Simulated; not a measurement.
Low-temperature mobility of a two-dimensional electron gas with static screening. From one set of inputs to another, one input at a time. Computed by a small Python program. Command: `OMP_NUM_THREADS=1 python calculate.py 3025127 3025128 out.jsonl twodeg ladder`. One thread of a shared host (Intel(R) Xeon(R) Processor @ 2.30GHz), about 0.05 s of CPU time with the checks.

One subband is filled, the gas is degenerate and scatters at the Fermi circle; one permittivity serves on both sides of the interface. All formulas are in SI units, masses times m_0. Piezoelectric and polar phonons are left out, and n_s is taken as set by a gate, independent of N_i.

The inputs printed are set A. Set A is modelled on a GaAs heterojunction; the values taken over come from a set modelled on a silicon inversion layer. Inputs not listed in the table keep their values of set A, so the rows need not describe a real material.

Inputs (values chosen for the exercise, modelled on a GaAs heterojunction): in-plane mass m = 0.0664 m_0; mass across the layer m_z = 0.0649 m_0; permittivity eps = 13.1; valley degeneracy g_v = 1; sheet density n_s = 6.1e+12 1/cm^2; depletion charge N_d = 2.2e+10 1/cm^2; roughness height Delta = 0.66 nm; correlation length Lambda = 4.1 nm; remote charge density N_i = 1.7e+11 1/cm^2; distance d of the charges from the interface = 21 nm; density rho = 5320 kg/m^3; sound velocity v_l = 5340 m/s; deformation potential D_A = 10 eV; temperature T = 4.2 K.

Wave function: Fang-Howard. Roughness spectrum: Gaussian.

Constants: m_0 = 9.1093837015e-31 kg; e = 1.602176634e-19 C; eps_0 = 8.8541878128e-12 F/m; hbar = 1.054571817e-34 J s; k_B = 1.380649e-23 J/K.

Method:
- k_F = sqrt(2 pi n_s/g_v); E_F = hbar^2 k_F^2/(2 m); q_TF = g_v m e^2/(2 pi eps eps_0 hbar^2); Fang-Howard parameter b = [12 m_z e^2 (N_d + 11 n_s/32)/(eps eps_0 hbar^2)]^(1/3), mean depth 3/b; effective field F = e (N_d + n_s/2)/(eps eps_0).
- Form factors with u = q/b: screening G(q) = [1 + 9u/8 + 3u^2/8]/(1 + u)^3, remote charge P(q) = exp(-q d)/(1 + u)^3. Dielectric function eps(q) = 1 + q_TF G(q)/q, with q = 2 k_F sin(theta/2).
- Roughness: <|U|^2> = (e F)^2 S(q), S = pi Delta^2 Lambda^2 exp(-q^2 Lambda^2/4).
- 1/tau_t = (m/(pi hbar^3)) int_0^pi (1 - cos theta) <|U|^2>/eps(q)^2 dtheta; the quantum rate 1/tau_q drops the factor (1 - cos theta); 200 Gauss-Legendre points in s with theta = pi s^2, s from 0 to 1; mu = e tau_t/m.
- Remote charges: <|U|^2> = N_i [e^2 P(q)/(2 eps eps_0 q)]^2.
- Unscreened deformation potential in equipartition: 1/tau = m D_A^2 k_B T I/(rho v_l^2 hbar^3), I = int |psi|^4 dz = 3 b/16 for the Fang-Howard function (used for both wave-function options); mu = e tau/m. Bloch-Grueneisen temperature T_BG = 2 hbar v_l k_F/k_B.
- At the Fermi circle the rates add, so 1/mu is the sum; sheet resistance 1/(n_s e mu); mean free path hbar k_F mu/e; the quantum time adds the rates 1/tau_q, with the isotropic acoustic rate e/(m mu).

Each row keeps all changes above it:
```
input moved                                           from       to  mobility mu (cm^2/(V s))  roughness mobility (cm^2/(V s))  remote-charge mobility (cm^2/(V s))
set A                                                    -        -                     15636                            15696                           1.1619e+08
permittivity eps                                      13.1     11.5                     12535                            12575                           1.0836e+08
distance d of the charges from the interface (nm)       21      1.8                     12467                            12575                           2.2602e+06
correlation length Lambda (nm)                         4.1      6.8                     31527                            32231                           2.2602e+06
roughness height Delta (nm)                           0.66     0.61                     36770                            37731                           2.2602e+06
temperature T (K)                                      4.2       60                     32765                            37731                           2.2602e+06
remote charge density N_i (1/cm^2)                 1.7e+11  1.2e+12                     30120                            37731                           3.2020e+05
in-plane mass m (m_0)                               0.0664     0.19                      6778                             9139                           1.1300e+05
```

Mobility mu goes from 15600 to 6780, a factor 0.433 in all. The largest single move comes from in-plane mass m (a factor 0.225), and correlation length Lambda works against it (a factor 2.53). Roughness mobility goes from 15700 to 9140, a factor 0.582 in all. The largest single move comes from in-plane mass m (a factor 0.242), and correlation length Lambda works against it (a factor 2.56). Remote-charge mobility goes from 1.16e8 to 113000, a factor 9.73e-4 in all. The largest single move comes from distance d of the charges from the interface (a factor 0.0209). The single moves hold for this order of the switches; the total does not depend on the order.

Caution (rows set A, permittivity eps, distance d of the charges from the interface, correlation length Lambda, roughness height Delta, temperature T, remote charge density N_i): E_F exceeds 100 meV in a band of small mass, where non-parabolicity and upper valleys, left out here, matter. Caution (rows set A, permittivity eps, distance d of the charges from the interface, correlation length Lambda, roughness height Delta, temperature T, remote charge density N_i): E_F exceeds 1.1 (hbar^2 e^2 F^2/2 m_z)^(1/3), of the order of the first subband spacing (1.75 times that in a triangular well, less with self-consistent band bending), so a second subband may fill. Caution (rows set A, permittivity eps, distance d of the charges from the interface, correlation length Lambda, roughness height Delta): T is below the Bloch-Grueneisen temperature T_BG, so equipartition fails: the acoustic mobility is only a lower bound and the acoustic share of 1/mu is overstated. Caution (rows temperature T, remote charge density N_i, in-plane mass m): T is not well above T_BG, where phonon scattering freezes out faster than equipartition says; the acoustic mobility is a lower bound.

Extremes, crossings and ranges named in words are read from the listed rows.
